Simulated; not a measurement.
From one set of inputs to another, one input at a time: sheet resistance and Hall data of a diffused or implanted layer. Computed by a small Python program. Command: `OMP_NUM_THREADS=1 python calculate.py 3000702 3000703 out.jsonl layer ladder`. One thread of a shared host (Intel(R) Xeon(R) Processor @ 2.30GHz), about 0.01 s of CPU time with the checks.

Carriers are taken equal to the net active doping down to the junction (full ionisation, which deep dopants in wide-gap hosts do not reach; no spill-over, no depletion), and the Hall factor is 1.

The inputs printed are set A. Set A is modelled on aluminium in 4H-SiC; the values taken over come from a set modelled on nitrogen in 4H-SiC. Inputs not listed in the table keep their values of set A, so the rows need not describe a real material.

Inputs (values chosen for the exercise, modelled on aluminium in 4H-SiC):
```
quantity,value,unit
mu_min,15.2,cm^2/(V s)
mu_max,127,cm^2/(V s)
N_ref,1.8e+19,1/cm^3
exponent alpha,0.35,-
peak concentration N_0,2.8e+18,1/cm^3
length scale l,240,nm
background doping N_B (opposite type),1.2e+14,1/cm^3
```

Profile: Gaussian at the surface. Activation: complete.

Constants: e = 1.602176634e-19 C.

Method:
- N(x) = N_0 exp(-x^2/l^2), dose N_0 l sqrt(pi)/2, junction x_j = l sqrt(ln(N_0/N_B)).
- Mobility mu = mu_min + (mu_max - mu_min)/(1 + (N_t/N_ref)^alpha), N_t = active doping + N_B; carriers n = active doping - N_B, all dopants active.
- Integrals from x_0 (0 unless stated) to x_j by the midpoint rule on 400 even intervals: 1/R_s = e int n mu dx; sheet density n_s = int n dx; Hall sheet density (int n mu dx)^2/int n mu^2 dx; Hall mobility int n mu^2 dx/int n mu dx.
- Mean conductivity 1/(R_s x_j); mean mobility 1/(e n_s R_s).

Each row keeps all changes above it:
```
input moved,from,to,sheet resistance R_s (ohm),Hall mobility (cm^2/(V s)),Hall sheet density (1/cm^2)
set A,-,-,1131.2,92.93,5.9370e+13
length scale l (nm),240,530,512.3,92.93,1.3111e+14
background doping N_B (opposite type) (1/cm^3),1.2e+14,2.4e+15,513.8,92.88,1.3078e+14
mu_min (cm^2/(V s)),15.2,38.4,477.1,99.90,1.3095e+14
mu_max (cm^2/(V s)),127,961,70.3,679.71,1.3068e+14
peak concentration N_0 (1/cm^3),2.8e+18,4.8e+18,43.4,642.56,2.2399e+14
N_ref (1/cm^3),1.8e+19,2.1e+17,91.6,310.90,2.1924e+14
```

Sheet resistance R_s goes from 1130 to 91.6, a factor 0.0809 in all. The largest single move comes from mu_max (a factor 0.147), and N_ref works against it (a factor 2.11). Hall mobility goes from 92.9 to 311, a factor 3.35 in all. The largest single move comes from mu_max (a factor 6.80), and N_ref works against it (a factor 0.484). Hall sheet density goes from 5.94e13 to 2.19e14, a factor 3.69 in all. The largest single move comes from length scale l (a factor 2.21). The single moves hold for this order of the switches; the total does not depend on the order.

Extremes, crossings and ranges named in words are read from the listed rows.
